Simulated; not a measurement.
# Speciation in dilute and buffered hydrofluoric acid, oxide etch rate and bath loading, step by step

A worked calculation. Computed by a small Python program that keeps every step. Command: `OMP_NUM_THREADS=1 python calculate.py 3120683 3120684 out.jsonl hfetch walk`. One thread of a shared host (Intel(R) Xeon(R) Processor @ 2.30GHz), about 0.01 s of CPU time with the checks. Intermediate numbers are printed to about 7 digits and carried at full precision; extremes and crossings named in words are read from the listed rows.

Concentrations stand for activities, NH4+ and Cl- are spectators, and water ionisation is neglected. H, F and HF2 denote the ions H+, F- and HF2-. The base temperature is 298 K.

Inputs (values chosen for the exercise, of the order of those for thermal oxide at room temperature):
```
quantity                           value            unit
HF added                            0.95           mol/L
NH4F added                             0           mol/L
HCl added                            0.2           mol/L
K1 = [H][F]/[HF]                 0.00065           mol/L
K2 = [HF2]/([HF][F])                3.47           L/mol
K3 = [H2F2]/[HF]^2                  3.04           L/mol
rate constant of neutral HF k_a       14  nm L/(min mol)
rate constant of HF2 k_b              64  nm L/(min mol)
activation energy                   0.44              eV
temperature error                    2.9               K
oxide removed per wafer               18              nm
wafer diameter                        15              cm
bath volume                           20               L
wafers processed                      50               -
```

Constants: k_B = 8.617333262e-05 eV/K.

## One trial

Fluoride balance: [HF] + [F] + 2 [HF2] + 2 [H2F2] = HF added + NH4F added. Acid balance: [H] + [HF] + [HF2] + 2 [H2F2] = HF added + HCl added. For a trial [H], [HF] = [H][F]/K1, and the fluoride balance is a quadratic in [F]. Take pH = 3. The residual is the left side of the acid balance less the right.

[F] = 0.1505176 mol/L

[HF] = 0.2315655 mol/L

[HF2] = 0.1209458 mol/L

[H2F2] = 0.1630127 mol/L

residual = -0.4704634 mol/L

The residual is negative, so the pH lies below 3.

## Bisection in pH

Ten halvings of the interval from -1 to 7; a positive residual moves the lower end up.

Steps:
```
step      low      high  trial pH  residual (mol/L)
1     -1.0000  7.000000  3.000000     -4.704634e-01
2     -1.0000  3.000000  1.000000     -1.043926e-01
3     -1.0000  1.000000  0.000000      7.995582e-01
4      0.0000  1.000000  0.500000      1.148325e-01
5      0.5000  1.000000  0.750000     -2.464926e-02
6      0.5000  0.750000  0.625000      3.527803e-02
7      0.6250  0.750000  0.687500      3.206285e-03
8      0.6875  0.750000  0.718750     -1.121050e-02
9      0.6875  0.718750  0.703125     -4.128904e-03
10     0.6875  0.703125  0.695312     -4.935939e-04
```

## Equilibrium

The root is refined to 1e-13 in pH = -log10 [H].

pH = 0.6942623

[F] = 0.001031466 mol/L

[HF] = 0.3208333 mol/L

[HF2] = 0.001148323 mol/L

[H2F2] = 0.3129193 mol/L

The largest share of the fluorine, 66 %, is in the dimer.

## Etch rate

Rate = k_a ([HF] + 2 [H2F2]) + k_b [HF2], an empirical two-term form. Time = oxide/rate; a temperature error changes the rate by exp((E_a/k_B)(1/298 - 1/(298 + error))) - 1.

etch rate = 13.32690 nm/min

share of HF2 in the rate = 0.5514609 %

etch time = 81.03911 s

rate change from the temperature error = 17.95524 %

## Trading HF for NH4F at fixed fluoride

Total fluoride is held at HF + NH4F added, without HCl; x is the share added as HF.

Against x:
```
x           pH  [F] (mol/L)  [HF] (mol/L)  [HF2] (mol/L)  rate (nm/min)
0.05  5.059488    0.8674783     0.0116374      0.0350304        2.41640
0.15  4.455076    0.7124954     0.0384409      0.0950396        6.74649
0.30  3.960145    0.5118215     0.0863099      0.1532881       11.65287
0.40  3.706499    0.4012506     0.1213397      0.1689460       13.76455
0.50  3.479137    0.3076672     0.1570473      0.1676646       15.02858
0.60  3.261495    0.2282426     0.1923040      0.1523051       15.58759
0.75  2.913759    0.1295098     0.2430133      0.1092099       15.41842
0.90  2.417038    0.0492537     0.2900596      0.0495742       14.39512
1.00  1.683956    0.0098909     0.3150405      0.0108126       13.55078
```

[HF2] is largest at x = 0.4 and the rate at x = 0.6 among these rows; HF2 needs both HF and F. At its best the mixture etches 1.15 times as fast as HF alone.

## Bath loading

Loading: SiO2 + 6 HF -> 2 H + SiF6(2-) + 2 H2O. With y mol/L of oxide dissolved, 6 y of fluoride is bound and 4 y of acid is used up: the balances use fluoride - 6 y and acid - 4 y. y = wafers x area x thickness x 0.03745 mol/cm^3/volume, one face of each wafer.

oxide dissolved y = 0.02978083 mmol/L

pH after loading = 0.6941365

rate after loading = 13.32438 nm/min

change of the rate = -0.01888706 %

Checks made by the program: charge balance [H] + [NH4] = [F] + [HF2] + [Cl] (relative difference below 1e-10).
